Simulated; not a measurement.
Repeaters on a long line.

k repeaters of size h (resistance R0/h, input and output capacitance h C0 each) cut the line into k parts: t = k [0.69 (R0/h)(c Lr/k + 2 h C0) + 0.38 r c (Lr/k)^2 + 0.69 r (Lr/k) h C0]. The best size is h = sqrt(R0 c/(r C0)) for any k. Switched capacitance c Lr + 2 k h C0.

Inputs (values chosen for the exercise): resistance of a unit repeater R0 = 20000 ohm; input capacitance of a unit repeater C0 = 0.033 fF; length of the long line Lr = 400 um.

r = 28.2855 ohm/um
c = 0.0704793 fF/um

The same in every row: best h = 38.86.

Result of one run:
```
k	t at best h (ps)	t at h/2 (ps)	capacitance at best h (fF)	capacitance at h/2 (fF)
2	82.45	87.45	33.32	30.76
```

What becomes of these results when the number of repeaters k is changed from 2 to 1, all else the same?

Result of the changed run:
```
k	t at best h (ps)	t at h/2 (ps)	capacitance at best h (fF)	capacitance at h/2 (fF)
1	142.1	147.1	30.76	29.47
```

The whole series:
```
k	t at best h (ps)	t at h/2 (ps)	capacitance at best h (fF)	capacitance at h/2 (fF)
1	142.1	147.1	30.76	29.47
2	82.45	87.45	33.32	30.76
3	63.16	68.16	35.89	32.04
6	45.69	50.69	43.58	35.89
9	41.69	46.69	51.27	39.73
12	41.05	46.06	58.97	43.58
16	42.17	47.18	69.23	48.71
23	46.24	51.25	87.18	57.69
35	55.36	60.37	118.0	73.08
```

The delay goes from 142 through a minimum of 41.1 (at k = 12 among the rows listed) to 55.4 ps; the continuous optimum is k = Lr sqrt(0.38 r c/(1.38 R0 C0)) = 11.5. At the best row, halving their size costs 12.2 % in delay and saves 26.1 % of the switched capacitance.

Computed by a small program: `OMP_NUM_THREADS=1 python calculate.py 2100163 2100164 out.jsonl`, one thread of a shared Intel Xeon 2.30GHz, about 0.01 s for the whole run.
